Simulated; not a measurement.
# Hydrogen passivation and dissociation of interface defects with a spread of activation energies, step by step

A worked calculation. Computed by a small Python program that keeps every step. Command: `OMP_NUM_THREADS=1 python calculate.py 3007820 3007821 out.jsonl passivation walk`. One thread of a shared host (Intel(R) Xeon(R) Processor @ 2.30GHz), about 0.01 s of CPU time with the checks. Intermediate numbers are printed to about 5 digits and carried at full precision; extremes and crossings named in words are read from the listed rows.

Active defects P react as P + H2 -> HP + H and HP -> P + H; released atomic hydrogen is removed. All defects start active. Activation energies are normally distributed, independently for the two reactions.

Inputs (values chosen for the exercise, close to those used for dangling bonds at Si/SiO2): defect density N_0 = 7.4e+11 cm^-2; mean passivation energy E_f = 1.45 eV; spread s_f = 0.053 eV; prefactor k_f0 = 9e-09 cm^3/s; mean dissociation energy E_d = 2.84 eV; spread s_d = 0.043 eV; prefactor k_d0 = 4.3e+13 1/s; dissolved hydrogen [H2] = 5.6e+16 cm^-3; anneal temperature T = 740 K; anneal time t = 270 s.

Ambient: hydrogen.

Constants: k_B = 8.617333262e-05 eV/K.

## Sites at the mean energies

a = k_f0 [H2] exp(-E_f/k_B T), b = k_d0 exp(-E_d/k_B T); the active share of one kind of site is b/(a + b) + (a/(a + b)) exp(-(a + b) t).

passivation rate a = 0.067172 1/s

dissociation rate b = 1.9571e-06 1/s

active share, single energy = 2.9148e-05

steady active share, single energy = 2.9135e-05

## A five-point average

Gauss-Hermite nodes for a unit normal variable, z = 0, +/-1.355626, +/-2.856970 with weights 0.533333, 0.222076, 0.011257; E_f + s_f z is varied at the mean E_d.

Nodes:
```
z            weight  energy (eV)  rate (1/s)  active share
-2.856970  0.011257       1.2986     0.72183    2.7113e-06
-1.355626  0.222076       1.3782     0.20726    9.4428e-06
0.000000   0.533333       1.4500     0.06717    2.9148e-05
1.355626   0.222076       1.5218     0.02177    2.8885e-03
2.856970   0.011257       1.6014     0.00625    1.8509e-01
```

active share, five points = 0.0027427

## Average over the spread

Full average: z from -5 to 5 in steps of 0.125 with normalised weights exp(-z^2/2), energy = mean + spread x z, over both energies.

active share = 0.0029152

active defects = 2.1572e+09 cm^-2

The spread changes the active share from 2.91e-5 to 0.00292: sites that passivate slowly or dissociate easily weigh most in the average.

## Isochronal anneals

The formulas are those given above.

Same time, other temperatures:
```
T (K)     a (1/s)     b (1/s)  active share, single energy  active share, spread
450    2.9050e-08  6.7123e-19                   9.9999e-01            9.9998e-01
525    6.0680e-06  2.3478e-14                   9.9836e-01            9.9677e-01
600    3.3340e-04  6.0051e-11                   9.1391e-01            8.7253e-01
675    7.5204e-03  2.6858e-08                   1.3127e-01            2.0377e-01
750    9.0962e-02  3.5441e-06                   3.8961e-05            1.1315e-03
825    6.9926e-01  1.9249e-04                   2.7520e-04            4.3595e-04
900    3.8264e+00  5.3724e-03                   1.4021e-03            2.0587e-03
975    1.6120e+01  8.9846e-02                   5.5425e-03            7.6388e-03
1050   5.5301e+01  1.0048e+00                   1.7845e-02            2.3187e-02
1125   1.6096e+02  8.1438e+00                   4.8159e-02            5.8885e-02
```

The active share is lowest, 4.36e-4, at 825 K of those listed: below, passivation is too slow for this time, and above, dissociation competes. A single energy would promise 3.90e-5 (at 750 K), so among these rows the spread raises the floor by a factor 11.

## Isothermal kinetics

Times are decades about 1/(a + b) of the mean site. The last column is the part of the change still to come; rows stop once it is below 1e-5.

Against time:
```
t (s)  active share, single energy  active share, spread  unreacted part
0.01                    9.9933e-01            9.9905e-01      9.9905e-01
0.1                     9.9331e-01            9.9060e-01      9.9060e-01
1                       9.3503e-01            9.1314e-01      9.1313e-01
10                      5.1083e-01            4.8957e-01      4.8955e-01
100                     1.2388e-03            3.1220e-02      3.1170e-02
1000                    2.9135e-05            8.1183e-05      2.9532e-05
```

A single energy finishes within about two decades of time. With the spread the unreacted part is 0.99 at 0.1 s and still 0.031 at 100 s, where one energy leaves 0.0012: a width of s/k_B T = 0.83 in ln(rate) stretches the decay markedly.

Checks made by the program: the average on a grid twice as fine (relative difference 1e-05).
